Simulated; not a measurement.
Changing the seed temperature T: sublimation growth of silicon carbide: vapour species, transport through an inert gas, growth rate and heat balance. Computed by a small Python program. Command: `OMP_NUM_THREADS=1 python calculate.py 3120102 3120103 out.jsonl pvt sweep`. One thread of a shared host (Intel(R) Xeon(R) Processor @ 2.30GHz), about 0.01 s of CPU time with the checks.

One-dimensional transport from source to seed; both surfaces are in equilibrium with SiC and carbon. Silicon is in excess in the vapour, so the carbon flux sets the growth. Molar volume of SiC 12.47 cm^3/mol; masses 28.09, 68.18 and 52.11 g/mol for Si, Si2C and SiC2.

Inputs (values chosen for the exercise, of the order of those over SiC in contact with graphite): A(Si) = 12.82; B(Si) = 27520 K; A(Si2C) = 14.92; B(Si2C) = 34120 K; A(SiC2) = 15.15; B(SiC2) = 34120 K; source less seed temperature = 16 K; gap L = 4.7 cm; inert gas pressure p = 1400 Pa; diffusivity at 273 K and 1e5 Pa = 0.14 cm^2/s; temperature exponent of D = 1.79; sticking coefficient alpha = 0.78; boule length = 2.7 cm.

Constants: k_B = 1.380649e-23 J/K; u = 1.6605390666e-27 kg; N_A = 6.02214076e+23 1/mol.

Method:
- log10(p_i/Pa) = A_i - B_i/T.
- Si/C = (p_Si + 2 p_Si2C + p_SiC2)/(p_Si2C + 2 p_SiC2); the carbon carried is p_Si2C + 2 p_SiC2.
- D = D0 (T_m/273)^n (1e5/p) at the mean temperature T_m. Flux of species i: J_i = (p_source - p_seed)/(R_d + R_i), R_d = k_B T_m L/D, R_i = 2 sqrt(2 pi m_i k_B T_m)/alpha for the two surfaces. Growth rate = (J_Si2C + 2 J_SiC2) V_m/N_A.
- Excess silicon = (J_Si + 2 J_Si2C + J_SiC2)/(J_Si2C + 2 J_SiC2) - 1.

One run for each value; columns: (1) seed temperature T (K); (2) growth rate (mm/h); (3) Si/C in the vapour at the seed; (4) excess silicon per SiC grown; (5) total at the source (Pa):
```
(1)          (2)     (3)     (4)         (5)
2150  3.2637e-04  2.9628  1.5108  1.6986e+00
2219  9.6993e-04  2.5442  1.1838  4.4280e+00
2288  2.6968e-03  2.2264  0.9350  1.0992e+01
2356  6.9615e-03  1.9847  0.7454  2.5778e+01
2425  1.7244e-02  1.7930  0.5948  5.8766e+01
2494  4.0592e-02  1.6415  0.4756  1.2896e+02
2562  9.0144e-02  1.5220  0.3814  2.7028e+02
2700  4.0136e-01  1.3439  0.2408  1.1014e+03
```

Give the missing row, seed temperature T (K) = 2631.

Computed row; columns: (1) seed temperature T (K); (2) growth rate (mm/h); (3) Si/C in the vapour at the seed; (4) excess silicon per SiC grown; (5) total at the source (Pa):
```
(1)          (2)     (3)     (4)         (5)
2631  1.9404e-01  1.4239  0.3040  5.5413e+02
```

Interpolating between the two neighbouring rows (linearly) misses most in growth rate (mm/h), by 27 %. Over the rows, growth rate (mm/h) rises from 3.26e-4 to 0.401 (exponent d ln y / d ln x 34 between the first rows and 28 between the last); Si/C in the vapour at the seed falls from 2.96 to 1.34 (exponent d ln y / d ln x -4.8 between the first rows and -2.2 between the last); excess silicon per SiC grown falls from 1.51 to 0.241 (exponent d ln y / d ln x -7.7 between the first rows and -9.0 between the last). A line of ln(rate) against 1/(k_B T) (k_B = 8.617333e-5 eV/K) gives an apparent activation energy of 6.47 eV, against ln(10) k_B B = 6.77 eV for SiC2. Si/C falls on heating because the carbon species have the larger B.

Caution (rows 2630, 2700): the vapour is not dilute in the inert gas, so convective (Stefan) flow, left out here, raises the flux.
